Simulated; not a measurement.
p-channel MOS with a buried SiGe layer: buried and surface channels: one step of the calculation.

Gate, insulator, undoped silicon cap (tc), undoped SiGe layer (tw), n-type body with full ionisation. One permittivity for all semiconductor layers. u is the upward band bending at the top of the SiGe layer, where the buried holes p2 sit as a sheet; the surface holes p1 sit at the insulator. Each sheet is one two-dimensional band: p = D Vt ln(1 + exp(eta)), D = m m0 q/(pi hbar^2). E0 = Eg - Vt ln(Nc/Nd) is the height of the Fermi level above the valence edge in the neutral body. Cox = eps0 eox/tox.

Problem. New u. Depletion below the SiGe: u - Vt = q Nd W^2/(2 eps0 eps_r) + q Nd W tw/(eps0 eps_r); N_dep = Nd W; eta2 = (u + kv x - Eq - E0)/Vt; us = u + q (N_dep + p2) tc/(eps0 eps_r); eta1 = (us - Eq - E0)/Vt; Vg = Vfb - us - q (N_dep + p1 + p2)/Cox. Newton step u(new) = u - (Vg(u) - Vg)/s, s = dVg/du by central differences over 1e-6 V.

Inputs (values chosen for the exercise); band and dielectric values close to those of silicon:
```
symbol    value   unit                                                               meaning
T           350      K                                                           temperature
Eg         1.12     eV                                                              band gap
eps_r      11.5                                                        relative permittivity
Nc      3.53e19  cm^-3                                conduction-band density of states at T
eox          22         relative permittivity of the gate insulator (close to hafnium oxide)
tox           6     nm                                                   insulator thickness
Nd       1.1e18  cm^-3                           donor density of the body below the channel
Vfb         0.8      V                                                     flat-band voltage
x          0.19                                       germanium fraction of the buried layer
kv         0.74     eV                                     valence-band offset per unit of x
tc          2.1     nm                                                 silicon cap thickness
tw          6.8     nm                                           thickness of the SiGe layer
m1         0.52     m0                        density-of-states mass of holes at the surface
m2         0.27     m0                           density-of-states mass of holes in the SiGe
Eq         0.03     eV                     quantisation energy, taken equal in both channels
Vg        -0.93      V                                                          gate voltage
```

Constants: q = 1.602176634e-19 C, kB = 1.380649e-23 J/K, hbar = 1.054571817e-34 J s, m0 = 9.1093837015e-31 kg, Vt = kB T/q, eps0 = 8.8541878128e-14 F/cm where lengths are in cm. Results are converted to the units shown.

u at the start = 0.93 V

Find: W; N_dep; p2; us; p1; Vg(u); s; u after iteration 1.

Solution.

W = 26.15 nm
N_dep = 2.877e12 cm^-2
p2 = 4.069e12 cm^-2
us = 1.160 V
p1 = 2.494e13 cm^-2
Vg(u) = -1.933 V
s = -46.04
u after iteration 1 = 0.9082 V

Range of the model: Fixed quantisation energies and sheet charges are rough: real levels rise with the field, and thin caps let the two channels merge.

Computed by a small program: `OMP_NUM_THREADS=1 python calculate.py 2042186 2042187 out.jsonl`, one thread of a shared Intel Xeon 2.30GHz, about 0.02 s for the whole run.
